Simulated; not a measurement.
# Worked calculation: interface traps by the conductance method, a continuum of levels

Computed by a small program: `OMP_NUM_THREADS=1 python calculate.py 2030004 2030005 out.jsonl`, one thread of a shared Intel Xeon 2.30GHz, about 0.01 s for the whole run. Printed values are rounded.

MOS capacitor on an n-type substrate; psi is the band bending, negative in depletion; only majority carriers are counted. The traps exchange electrons with the conduction band; their admittance lies in parallel with Cd, and that pair in series with Cox and Rs. w = 2 pi f.

Inputs (values chosen for the exercise); band and dielectric values close to those of silicon:
```
symbol,value,unit,meaning
T,200,K,temperature
eps_r,11.8,,relative permittivity
Nd,2.8e15,cm^-3,donor density
EOT,3,nm,equivalent oxide thickness
ps,-0.072,V,band bending psi
sn,3e-17,cm^2,capture cross-section for electrons
vth,1.9e7,cm/s,thermal velocity
Dit,3.9e12,cm^-2 eV^-1,interface trap density
Rs,0,ohm cm^2,series resistance times area
f,8200,Hz,signal frequency
```

Constants: q = 1.602176634e-19 C, kB = 1.380649e-23 J/K, Vt = kB T/q, eps0 = 8.8541878128e-14 F/cm where lengths are in cm. Results are converted to the units shown.

## Capacitances and time constant

Cox = 3.9 eps0/EOT, LD = sqrt(eps0 eps_r Vt/(q Nd)), u = psi/Vt, Cd = (eps0 eps_r/(sqrt(2) LD)) |exp(u) - 1|/sqrt(exp(u) - u - 1); ns = Nd exp(u); tau = 1/(sn vth ns), Cit = q Dit (Dit per eV).

Cox = 1151.04 nF/cm^2
Cd = 64.2577 nF/cm^2
ns = 4.29376e13 cm^-3
tau = 4.08590e-5 s
Cit = 624.849 nF/cm^2

## Parallel conductance and capacitance

With x = w tau: Gp/w = Cit ln(1 + x^2)/(2 x), Cp = Cd + Cit arctan(x)/x.

x = 2.10514
Gp/w = 251.145 nF/cm^2
Cp = 398.871 nF/cm^2

The peak of Gp/w lies at x = 1.98 with the height 0.402 Cit; this frequency gives 0.402 Cit.

## What the bridge reads

Z = Rs + 1/(i w Cox) + 1/(Gp + i w Cp); the bridge reads 1/Z = Gm + i w Cm.

Cm = 318.092 nF/cm^2
Gm/w = 134.970 nF/cm^2

## Extraction from the readings

Ignoring Rs: Gp/w = w Cox^2 Gm/[Gm^2 + w^2 (Cox - Cm)^2].

extracted Gp/w = 251.145 nF/cm^2

With Rs = 0 this returns Gp/w exactly.
